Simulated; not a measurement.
From p_eq(SiO) back to dH of Si + SiO2 -> 2 SiO(g): silicon, its oxide and volatile SiO: active and passive oxidation, oxide removal in vacuum and hydrogen. Computed by a small Python program. Command: `OMP_NUM_THREADS=1 python calculate.py 3022416 3022417 out.jsonl sioeq inv`. One thread of a shared host (Intel(R) Xeon(R) Processor @ 2.30GHz), about 0.01 s of CPU time with the checks.

Ideal gases, pure solids, standard pressure 1e5 Pa; N_Si = 49.9 atoms/nm^3, N_ox = 22.1 SiO2/nm^3, masses SiO 44.085 u and O2 31.998 u.

Inputs (values chosen for the exercise, modelled on the Si-O-H system):
```
quantity,value,unit
dS of Si + SiO2 -> 2 SiO(g),332,J/(mol K)
temperature T,1090,K
oxide thickness d,0.85,nm
evaporation coefficient alpha of SiO,0.0076,-
```

Constants: R = 8.314462618 J/(mol K); u = 1.6605390666e-27 kg; k_B = 1.380649e-23 J/K.

Method. At the Si/SiO2 contact p_eq(SiO) = 1e5 Pa x exp[-(dH - T dS)/(2 R T)]. Free evaporation: flux = alpha p_eq/sqrt(2 pi M k_B T); two SiO remove one SiO2, so the oxide thins at flux/(2 N_ox).

Question. A run gave the result below. Find the dH of Si + SiO2 -> 2 SiO(g), known to lie between 630 and 780 kJ/mol.

p_eq(SiO) = 0.002125242 Pa

Answer.

Each step takes the trial c = (a f_b - b f_a)/(f_b - f_a), f being the result less the target and a, b, c the logarithms of the listed values; c replaces end b, the old b replaces a if the sign of f changed, and otherwise f_a is halved.

Scan of the range:
```
dH of Si + SiO2 -> 2 SiO(g) (kJ/mol),p_eq(SiO) (Pa)
630,3.76482e-02
653,1.05841e-02
676,2.97555e-03
701,7.49130e-04
726,1.88603e-04
753,4.25224e-05
780,9.58711e-06
```

False position (Illinois rule, in the logarithm of the input) inside the bracket:
```
step,end a,end b,trial,p_eq(SiO) (Pa)
1,676.000,701.000,685.441,0.00176750
2,676.000,685.441,681.111,0.00224447
3,685.441,681.111,682.190,0.00211466
4,681.111,682.190,682.102,0.00212496
5,681.111,682.102,682.098,0.00212551
6,682.102,682.098,682.100,0.00212524
7,682.098,682.100,682.100,0.00212524
```

p_eq(SiO) falls at every point of a 13-point scan of the range (every second point is shown), so one value fits; it is bracketed by 676 and 701. Answer: dH of Si + SiO2 -> 2 SiO(g) = 682.1 kJ/mol.
